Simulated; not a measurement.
Time-domain thermoreflectance: layered heat flow under a modulated pulse train, and what the signal ratio measures. From ratio -V_in/V_out back to substrate conductivity kappa. Computed by a small Python program. Command: `OMP_NUM_THREADS=1 python calculate.py 3112458 3112459 out.jsonl tdtr inv`. One thread of a shared host (Intel(R) Xeon(R) Processor @ 2.30GHz), about 0.6 s of CPU time with the checks.

Pulses repeat at 80 MHz; heat is laid down at the surface, all layers are isotropic, and the film is in perfect contact with the substrate.

Inputs (values chosen for the exercise, modelled on aluminium on GaAs): metal thickness d = 85 nm; metal conductivity = 160 W/(m K); metal heat capacity = 2.42 MJ/(m^3 K); boundary conductance G under the metal = 60 MW/(m^2 K); film thickness = 8.3 nm; film conductivity = 0.78 W/(m K); film heat capacity = 2.5 MJ/(m^3 K); substrate heat capacity C = 1.71 MJ/(m^3 K); modulation frequency f = 1 MHz; spot radius w (1/e^2, pump and probe) = 4.2 micrometre; delay t = 230 ps.

Stack: metal, film, substrate.

Method:
- For radial wave number k and angular frequency W each layer has u = sqrt(4 pi^2 k^2 + i W C/kappa) and gamma = kappa u. Surface impedance from below: Z = 1/gamma for the substrate; a layer of thickness L maps Z to (Z + tanh(u L)/gamma)/(1 + gamma Z tanh(u L)); a boundary adds 1/G.
- Response per absorbed watt H(W) = 2 pi int_0^(2/w) Z(k, W) exp(-pi^2 k^2 w^2) k dk by 20 Gauss-Legendre points.
- Signal: X + iY = sum_(m = -M..M) H(2 pi (f + m f_r)) exp(i 2 pi m f_r t) exp(-pi (m/M)^2 x 4), f_r = 80 MHz, M = 4000, with H(-W) the complex conjugate of H(W); V_in = X, V_out = Y, ratio = -V_in/V_out.

Problem. A run gave the result below. Find the substrate conductivity kappa, known to lie between 24 and 57 W/(m K).

ratio -V_in/V_out = 4.756278

Solution.

Each step takes the trial c = (a f_b - b f_a)/(f_b - f_a), f being the result less the target and a, b, c the logarithms of the listed values; c replaces end b, the old b replaces a if the sign of f changed, and otherwise f_a is halved.

Scan of the range:
```
substrate conductivity kappa (W/(m K))  ratio -V_in/V_out
24.0                                              3.36407
27.7                                              3.60748
32.0                                              3.88756
37.0                                              4.21070
42.7                                              4.57694
49.3                                              4.99925
57.0                                              5.49058
```

False position (Illinois rule, in the logarithm of the input) inside the bracket:
```
step    end a    end b    trial  ratio -V_in/V_out
1     42.7000  49.3000  45.3874            4.74907
2     49.3000  45.3874  45.4956            4.75600
3     49.3000  45.4956  45.5040            4.75654
4     45.4956  45.5040  45.5000            4.75628
5     45.5040  45.5000  45.5000            4.75628
```

Ratio -V_in/V_out rises at every point of a 13-point scan of the range (every second point is shown), so one value fits; it is bracketed by 42.7 and 49.3. Answer: substrate conductivity kappa = 45.50 W/(m K).
